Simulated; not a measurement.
Changing the growth time t: liquidus of a compound AB in a simple-solution melt, liquid-phase epitaxy and vapour pressures. Computed by a small Python program. Command: `OMP_NUM_THREADS=1 python calculate.py 3029190 3029191 out.jsonl liq35 sweep`. One thread of a shared host (Intel(R) Xeon(R) Processor @ 2.30GHz), about 0.01 s of CPU time with the checks.

x is the atom fraction of B in the melt. The melt is a simple solution: R T ln gamma_B = W (1 - x)^2, R T ln gamma_A = W x^2, W = a + b T. The solid AB is stoichiometric.

Inputs (values chosen for the exercise, modelled on GaAs for the melt):

| quantity | value | unit |
|---|---|---|
| melting point T_F | 1511 | K |
| entropy of fusion S_F | 69.5 | J/(mol K) |
| interaction a | 22.8 | kJ/mol |
| interaction slope b | -38.1 | J/(mol K) |
| saturation temperature T | 982 | K |
| step dT | 5 | K |
| cooling rate c | 1.8 | K/min |
| diffusivity in the melt D | 3.7e-05 | cm^2/s |
| molar volume of the melt V_L | 12.6 | cm^3/mol |
| lattice constant a0 | 5.653 | angstrom |
| melt depth w | 6.1 | mm |

Growth programme: supercooling (step, then ramp).

Constants: R = 8.314462618 J/(mol K); N_A = 6.02214076e+23 1/mol; k_B = 8.617333262e-05 eV/K.

Method:
- Liquidus (Vieland): f(x) = R T ln[4 x (1 - x)] + 2 W (1/2 - x)^2 + S_F (T_F - T) = 0.
- Newton steps with f' = (1 - 2x)[R T/(x (1 - x)) - 2 W], from the dilute estimate x = (1/4) exp[-(S_F (T_F - T) + W/2)/(R T)]; stop below 1e-13; f under 1e-6 shown as 0.
- dx/dT = -(df/dT)/f', df/dT = R ln[4 x (1 - x)] + 2 b (1/2 - x)^2 - S_F, f' = (1 - 2x)[R T/(x (1 - x)) - 2 W]. Concentrations: C_L = x N_A/V_L in the melt, C_S = 4/a0^3 in the solid; m = dT/dC_L.
- Semi-infinite melt (Hsieh): step d = 2 dT sqrt(D t/pi)/(C_S m); ramp d = (4/3) c sqrt(D/pi) t^(3/2)/(C_S m); supercooling is their sum. A melt of depth w can give at most w (undercooling)/(C_S m).

One run for each value:

| growth time t (min) | thickness d (micrometre) | largest thickness from this melt (micrometre) | sqrt(D t)/w |
|---|---|---|---|
| 0.1 | 1.7631e-01 | 6.47 | 0.02443 |
| 0.22 | 2.6886e-01 | 6.74 | 0.03623 |
| 0.49 | 4.2594e-01 | 7.35 | 0.05407 |
| 1.1 | 7.2179e-01 | 8.72 | 0.08101 |
| 2.4 | 1.3293e+00 | 11.64 | 0.11966 |
| 5.4 | 2.9049e+00 | 18.39 | 0.17949 |
| 12 | 7.3179e+00 | 33.23 | 0.26757 |
| 27 | 2.1162e+01 | 66.97 | 0.40135 |
| 60 | 6.4947e+01 | 141.18 | 0.59830 |

Describe and explain the trends.

Over the rows, thickness d (micrometre) rises from 0.176 to 64.9 (exponent d ln y / d ln x 0.54 between the first rows and 1.4 between the last); largest thickness from this melt (micrometre) rises from 6.47 to 141 (exponent d ln y / d ln x 0.052 between the first rows and 0.93 between the last); sqrt(D t)/w rises from 0.0244 to 0.598 (exponent d ln y / d ln x about 0.50 throughout). At the low end the exponent of thickness d is 0.54, close to 0.50: step cooling.

Caution (rows 5.40, 12.0, 27.0, 60.0): over so large an undercooling the liquidus slope is not constant. Caution (rows 60.0): the diffusion length nears the melt depth, so the semi-infinite formula overstates the thickness.

Extremes, crossings and ranges named in words are read from the listed rows.
